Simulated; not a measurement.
Inside a calculation. Model: p-n heterojunction, non-linear Poisson equation by Newton steps, Fermi-Dirac statistics.

Numbers from a small program (`OMP_NUM_THREADS=1 python calculate.py 2040034 2040035 out.jsonl`; about 0.3 s on one thread of a shared Intel Xeon 2.30GHz). Printed values are rounded; ~0 in a residual or rate marks an entry under 1e-11 of the largest of its column.

One dimension, material 1 (p-type) at x < 0 and material 2 (n-type) at x > 0. Band edges: Ec = -psi in material 1 and -psi + dEc in material 2, Ev = Ec - Eg. Flat quasi-Fermi levels: 0 for holes, +V for electrons. n = Nc F((EFn - Ec)/Vt), p = Nv F((Ev - EFp)/Vt), with F(eta) = F_1/2(eta) = (2/sqrt(pi)) int_0^infinity sqrt(u) du/(1 + exp(u - eta)) (Fermi-Dirac statistics); full ionisation, no interface charge, classical densities; the doping types are chosen for the exercise. The polarisation charge of real nitride interfaces, of order 1e13 cm^-2, is left out.

Inputs (values chosen for the exercise); band and dielectric values close to those of AlGaN and GaN: temperature T = 300 K; band gap of material 1 Eg1 = 3.88 eV; relative permittivity of material 1 er1 = 9.3; conduction-band density of states of material 1 Nc1 = 2.98e18 cm^-3; valence-band density of states of material 1 Nv1 = 6.02e19 cm^-3; band gap of material 2 Eg2 = 3.35 eV; relative permittivity of material 2 er2 = 9.63; conduction-band density of states of material 2 Nc2 = 2.34e18 cm^-3; valence-band density of states of material 2 Nv2 = 4.53e19 cm^-3; conduction-band offset Ec2 - Ec1 dEc = -0.39 eV; acceptor density of material 1 N1 = 2.1e18 cm^-3; donor density of material 2 N2 = 2.7e16 cm^-3; bias of side 1 against side 2 V = 0 V.

Constants: q = 1.602176634e-19 C, kB = 1.380649e-23 J/K, Vt = kB T/q, eps0 = 8.8541878128e-14 F/cm where lengths are in cm. Results are converted to the units shown.

## Offsets and end potentials

dEv = Ev1 - Ev2 = Eg2 - Eg1 - dEc. Neutrality of the majority carriers far from the junction: Nv1 F((-psi_L - Eg1)/Vt) = N1 and Nc2 F((V + psi_R - dEc)/Vt) = N2. Total bending psi_R - psi_L.

dEv = -0.14 eV
psi_L = -3.79357 V
psi_R = -0.505248 V
psi_R - psi_L = 3.28832 V

The alignment is straddling (type I): dEc and dEv have the same sign.

## Permittivity of the intervals

x, node 0 to 12 (nm): -29  -21.1  -14.6  -9.32  -4.99  -1.45  1.45  8  22.8  56.3  132  303  688

er1 or er2; the interface lies midway in its interval, which gets the series value 2 er1 er2/(er1 + er2).

eps_r, interval 0 to 11: 9.3  9.3  9.3  9.3  9.3  9.46212  9.63  9.63  9.63  9.63  9.63  9.63

## Couplings between neighbouring nodes

a_i = eps0 eps_r/h_i for the interval from node i to i + 1, with h_i = x_(i+1) - x_i in cm.

coupling a_i, interval 0 to 11 (F/cm^2): 1.04233e-6  1.26683e-6  1.55954e-6  1.90171e-6  2.32610e-6  2.88895e-6  1.30177e-6  5.76120e-7  2.54525e-7  1.12636e-7  4.98631e-8  2.21470e-8

## Starting potential

material, node 0 to 12: 1  1  1  1  1  1  2  2  2  2  2  2  2

psi_L on the nodes of material 1 and psi_R on those of material 2.

psi at the start, node 0 to 12 (V): -3.79357  -3.79357  -3.79357  -3.79357  -3.79357  -3.79357  -0.50525  -0.50525  -0.50525  -0.50525  -0.50525  -0.50525  -0.50525

## Iteration 1: densities, residual and Jacobian diagonal

n_i = Nc F(a_n), a_n = (V - Ec_i)/Vt; p_i = Nv F(a_p), a_p = (Ec_i - Eg)/Vt; rho_i = p_i - n_i + C_i with C = -N1 or +N2; g_i = (Nc F'(a_n) + Nv F'(a_p))/Vt with F' = F_-1/2(eta) = (1/sqrt(pi)) int_0^infinity u^(-1/2) du/(1 + exp(u - eta)). Box widths w_i = (h_(i-1) + h_i)/2 in cm. Residual F_i = a_i (psi_(i+1) - psi_i) - a_(i-1) (psi_i - psi_(i-1)) + q rho_i w_i; Jacobian: a_(i-1) and a_i beside the diagonal, b_i = -a_(i-1) - a_i - q g_i w_i on it. The two end nodes are fixed.

```
node    n (cm^-3)    p (cm^-3)
0     5.56043e-46       2.1e18
1     5.56043e-46       2.1e18
2     5.56043e-46       2.1e18
3     5.56043e-46       2.1e18
4     5.56043e-46       2.1e18
5     5.56043e-46       2.1e18
6          2.7e16  2.06374e-35
7          2.7e16  2.06374e-35
8          2.7e16  2.06374e-35
9          2.7e16  2.06374e-35
10         2.7e16  2.06374e-35
11         2.7e16  2.06374e-35
12         2.7e16  2.06374e-35
```

```
node  residual F (C/cm^2)  diagonal b (F/cm^2)
1                      ~0          -1.15657e-5
2                      ~0          -1.03988e-5
3                      ~0          -9.63872e-6
4                      ~0          -9.28678e-6
5              9.49977e-6          -9.35479e-6
6             -9.49977e-6          -4.26946e-6
7                      ~0          -2.05579e-6
8                      ~0          -1.23311e-6
9                      ~0          -1.27709e-6
10                     ~0          -2.21816e-6
11                     ~0          -4.70496e-6
```

## Iteration 1: Newton step

Solve the tridiagonal system a_(i-1) d_(i-1) + b_i d_i + a_i d_(i+1) = -F_i for nodes 1 to 11, with d = 0 on fixed nodes. Half of the step is added while the largest |d| exceeds 1.5 Vt, the full step after that.

Newton step d, before damping, node 1 to 11 (V): 0.00017  0.00157  0.01035  0.05119  0.19591  -2.69515  -1.97658  -0.96328  -0.19285  -0.00979  -0.00010
psi after iteration 1, node 0 to 12 (V): -3.79357  -3.79348  -3.79278  -3.78839  -3.76797  -3.69561  -1.85283  -1.49354  -0.98689  -0.60167  -0.51015  -0.50530  -0.50525

## Course of the Newton iteration

Stop when the largest undamped |d| is below 1e-9 V, or after 80 iterations.

Course of the iteration:
```
iteration  largest |F| (C/cm^2)  largest |d| (V)  at node
1                       9.50e-6             2.70        6
2                       5.05e-6             2.03        8
3                       2.52e-6             1.14        8
4                       1.26e-6             1.02       10
5                       6.34e-7            0.512       10
6                       3.18e-7            0.243       10
7                       1.59e-7            0.103       10
8                       8.06e-8           0.0493       10
9                       4.06e-8           0.0243       10
10                     4.04e-10          1.98e-4        5
11                     1.12e-12          3.99e-7        6
12                     7.95e-18         2.55e-12        6
```

Converged in 12 iterations. Once the step is below 0.1 Vt, 2 more iteration(s) reach the threshold: near the solution the error is roughly squared each time.

## Band edges, densities and displacement

converged psi, node 0 to 12 (V): -3.79357  -3.79347  -3.79272  -3.78805  -3.76806  -3.71619  -3.63882  -3.52091  -3.26530  -2.72779  -1.72286  -0.52292  -0.50525

Ec, Ev, n and p as defined; D = a_k (psi_(k+1) - psi_k) on the interval that holds the interface.

```
node  Ec (eV)   Ev (eV)    n (cm^-3)    p (cm^-3)
0     3.79357  -0.08643  5.56043e-46       2.1e18
1     3.79347  -0.08653  5.58047e-46   2.09255e18
2     3.79272  -0.08728  5.74584e-46   2.03304e18
3     3.78805  -0.09195  6.88219e-46   1.70067e18
4     3.76806  -0.11194  1.49133e-45   7.89036e17
5     3.71619  -0.16381  1.10931e-44   1.06502e17
6     3.24882  -0.10118  6.18725e-37   8.97946e17
7     3.13091  -0.21909  5.91987e-35   9.45033e15
8     2.87530  -0.47470  1.16483e-30   4.80319e11
9     2.33779  -1.01221  1.24776e-21      448.393
10    1.33286  -2.01714   9.51108e-5  5.88249e-15
11    0.13292  -3.21708   1.36547e16  4.08897e-35
12    0.11525  -3.23475       2.7e16  2.06374e-35
```

D = 223.514 nC/cm^2

## Check against the first integral

Exact first integral: on each side D^2/(2 eps0 er) = G, G = q [Vt (nI_j - nI_b) + Vt (pI_j - pI_b) - C (psi_j - psi_b)], with C = -N1 or +N2, b the neutral end of that side, and nI, pI the densities with F_1/2 replaced by F_3/2(eta) = (4/(3 sqrt(pi))) int_0^infinity u^(3/2) du/(1 + exp(u - eta)). D is continuous, so er1 G1(psi_j) = er2 G2(psi_j) fixes psi_j. Ends from Nv1 F((-psi_L - Eg1)/Vt) = N1 and Nc2 F((V + psi_R - dEc)/Vt) = N2. D is counted positive when psi rises towards material 2.

psi_j = -3.67673 V
D = 224.682 nC/cm^2
psi_j - psi_L = 0.116832 V
psi_R - psi_j = 3.17149 V
Ec1 - EFn at the interface = 3.67673 eV
Ec2 - EFn at the interface = 3.28673 eV

Material 2 takes 96.4 % of the bending. The 13-node mesh gave D = 223.5 nC/cm^2, 0.52 % below the exact value in size.
